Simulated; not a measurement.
Changing the HCl per H2 in the feed y_h: gas equilibrium in the Si-H-Cl system over solid silicon: deposition, etching and selectivity. Computed by a small Python program. Command: `OMP_NUM_THREADS=1 python calculate.py 3003932 3003933 out.jsonl sicl sweep`. One thread of a shared host (Intel(R) Xeon(R) Processor @ 2.30GHz), about 0.3 s of CPU time with the checks.

Ideal gas over pure silicon; species H2, HCl, SiCl4, SiHCl3, SiH2Cl2, SiCl2; Cl2 and SiH4 are negligible. Pressures in bar.

Inputs (values chosen for the exercise, modelled on the Si-H-Cl system): temperature T = 1490 K; pressure p = 0.03 bar; source per H2 in the feed y_s = 0.0011; start: log10 p(HCl)/bar = -1.5; largest number of steps = 60.

Silicon source: SiCl4.

dH of formation from Si, H2, Cl2 (kJ/mol): HCl -94.73, SiCl4 -658.6, SiHCl3 -495.9, SiH2Cl2 -324.3, SiCl2 -170.9

dS of formation (J/(mol K)): HCl 5.83, SiCl4 -130, SiHCl3 -101, SiH2Cl2 -91.5, SiCl2 35

Constants: R = 8.314462618 J/(mol K).

Method:
- Per H2: Cl = 4 y_s + y_h, H = 2 + y_h, Si = y_s. Cl/H is conserved; Si/Cl is not.
- K_i = exp[-(dH_i - T dS_i)/(R T)]. Eliminating Cl2 with HCl, a species SiH_a Cl_c has p = K_i K_HCl^(-c) p(HCl)^c p(H2)^((a - c)/2) =: Q_i p(HCl)^c p(H2)^((a - c)/2).
- Two unknowns: for a trial p(HCl), p(H2) follows from the sum of pressures = p; the residual is r = log10[(sum c p)/(2 p(H2) + sum a p)] - log10(Cl/H), the sums running over all species with c chlorine and a hydrogen atoms, HCl included.
- Newton steps in log10 p(HCl) with a backward difference of 1e-6; where no p(H2) fits (a dash) the trial is lowered by 0.5 and later steps stay below it, by halving; the larger root for p(H2) is taken; stop at |r| < 1e-10.
- (Si/Cl) in equilibrium = sum of silicon species/(sum c p). Yield = 1 - (Si/Cl)eq/(Si/Cl)feed: positive for deposition, negative for etching. The feed is at the boundary when y_s/(Cl per H2) equals the equilibrium ratio.

One run for each value:
```
HCl per H2 in the feed y_h  equilibrium yield  Si/Cl in equilibrium  Si/Cl in the feed  share of chlorine as HCl
0.00022                                 0.932                0.0161             0.2381                    0.9678
0.00043                                 0.926                0.0168             0.2277                    0.9664
0.00083                                 0.914                0.0181             0.2103                    0.9638
0.00160                                 0.888                0.0205             0.1833                    0.9589
0.00310                                 0.828                0.0252             0.1467                    0.9496
0.00600                                 0.682                0.0337             0.1058                    0.9326
0.01200                                 0.262                0.0495             0.0671                    0.9008
0.02300                                -0.843                0.0740             0.0401                    0.8517
0.04400                                -3.820                0.1095             0.0227                    0.7802
```

Over the rows, equilibrium yield falls from 0.932 to -3.82; Si/Cl in equilibrium rises from 0.0161 to 0.110 (exponent d ln y / d ln x 0.062 between the first rows and 0.60 between the last); Si/Cl in the feed falls from 0.238 to 0.0227 (exponent d ln y / d ln x -0.066 between the first rows and -0.88 between the last). Added HCl lowers Si/Cl of the feed, which meets that of the equilibrium between y_h = 0.012 and 0.023, the boundary between growth and etching.
